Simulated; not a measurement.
# Worked calculation: p-channel MOS with a buried SiGe layer: buried and surface channels

A small program, `OMP_NUM_THREADS=1 python calculate.py 2042086 2042087 out.jsonl`; Intel Xeon 2.30GHz, shared host, one thread, about 0.02 s. Printed values are rounded.

Gate, insulator, undoped silicon cap (tc), undoped SiGe layer (tw), n-type body with full ionisation. One permittivity for all semiconductor layers. u is the upward band bending at the top of the SiGe layer, where the buried holes p2 sit as a sheet; the surface holes p1 sit at the insulator. Each sheet is one two-dimensional band: p = D Vt ln(1 + exp(eta)), D = m m0 q/(pi hbar^2). E0 = Eg - Vt ln(Nc/Nd) is the height of the Fermi level above the valence edge in the neutral body. Cox = eps0 eox/tox.

Inputs (values chosen for the exercise); band and dielectric values close to those of silicon:
- T = 300 K (temperature)
- Eg = 1.13 eV (band gap)
- eps_r = 11.5 (relative permittivity)
- Nc = 2.78e19 cm^-3 (conduction-band density of states at T)
- eox = 3.9 (relative permittivity of the gate insulator (close to silicon dioxide))
- tox = 4.9 nm (insulator thickness)
- Nd = 2.1e17 cm^-3 (donor density of the body below the channel)
- Vfb = 0.44 V (flat-band voltage)
- x = 0.53 (germanium fraction of the buried layer)
- kv = 0.72 eV (valence-band offset per unit of x)
- tc = 3.8 nm (silicon cap thickness)
- tw = 6.1 nm (thickness of the SiGe layer)
- m1 = 0.47 m0 (density-of-states mass of holes at the surface)
- m2 = 0.25 m0 (density-of-states mass of holes in the SiGe)
- u1 = 70 cm^2/(V s) (hole mobility at the surface)
- u2 = 210 cm^2/(V s) (hole mobility in the SiGe)
- Eq = 0.06 eV (quantisation energy, taken equal in both channels)
- Vg = -0.64 V (gate voltage)

Constants: q = 1.602176634e-19 C, kB = 1.380649e-23 J/K, hbar = 1.054571817e-34 J s, m0 = 9.1093837015e-31 kg, Vt = kB T/q, eps0 = 8.8541878128e-14 F/cm where lengths are in cm. Results are converted to the units shown.

Range of the model: Fixed quantisation energies and sheet charges are rough: real levels rise with the field, and thin caps let the two channels merge.

## Starting value

u = 0.61 V.

u at the start = 0.61 V

## Iteration 1: new u

Depletion below the SiGe: u - Vt = q Nd W^2/(2 eps0 eps_r) + q Nd W tw/(eps0 eps_r); N_dep = Nd W; eta2 = (u + kv x - Eq - E0)/Vt; us = u + q (N_dep + p2) tc/(eps0 eps_r); eta1 = (us - Eq - E0)/Vt; Vg = Vfb - us - q (N_dep + p1 + p2)/Cox. Newton step u(new) = u - (Vg(u) - Vg)/s, s = dVg/du by central differences over 1e-6 V.

W = 53.6734 nm
N_dep = 1.12714e12 cm^-2
p2 = 1.61124e11 cm^-2
us = 0.687029 V
p1 = 2.38655e6 cm^-2
Vg(u) = -0.539915 V
s = -3.04260
u after iteration 1 = 0.642894 V

## Iteration 2: new u

As before.

W = 55.3163 nm
N_dep = 1.16164e12 cm^-2
p2 = 5.35774e11 cm^-2
us = 0.744387 V
p1 = 2.19458e7 cm^-2
Vg(u) = -0.690298 V
s = -6.69518
u after iteration 2 = 0.635382 V

## Course of the iteration

Stop when the step is below 1e-10 V, or after 40 iterations.

Course of the iteration:
```
iteration	u before the step (V)	step (V)
1	0.61	0.0329
2	0.642894	-7.51e-3
3	0.635382	-8.20e-4
4	0.634562	-8.64e-6
5	0.634554	-9.45e-10
6	0.634554	< 1e-14
```

Converged in 6 iterations.

## Hole sheets and mean mobility

converged u = 0.634554 V

Depletion below the SiGe: u - Vt = q Nd W^2/(2 eps0 eps_r) + q Nd W tw/(eps0 eps_r); N_dep = Nd W; eta2 = (u + kv x - Eq - E0)/Vt; us = u + q (N_dep + p2) tc/(eps0 eps_r); eta1 = (us - Eq - E0)/Vt; Vg = Vfb - us - q (N_dep + p1 + p2)/Cox. Share p2/(p1 + p2); mean mobility (u1 p1 + u2 p2)/(p1 + p2); field in the cap q (N_dep + p2)/(eps0 eps_r).

p2 = 3.98321e11 cm^-2
p1 = 1.13361e7 cm^-2
share in the SiGe = 99.9972 %
mean mobility = 209.996 cm^2/(V s)
field in the cap = 0.244096 MV/cm
drop across the cap = 0.0927565 V

The drop across the cap is 0.243 of the offset kv x = 0.382 eV, so the surface is the shallower well for holes.
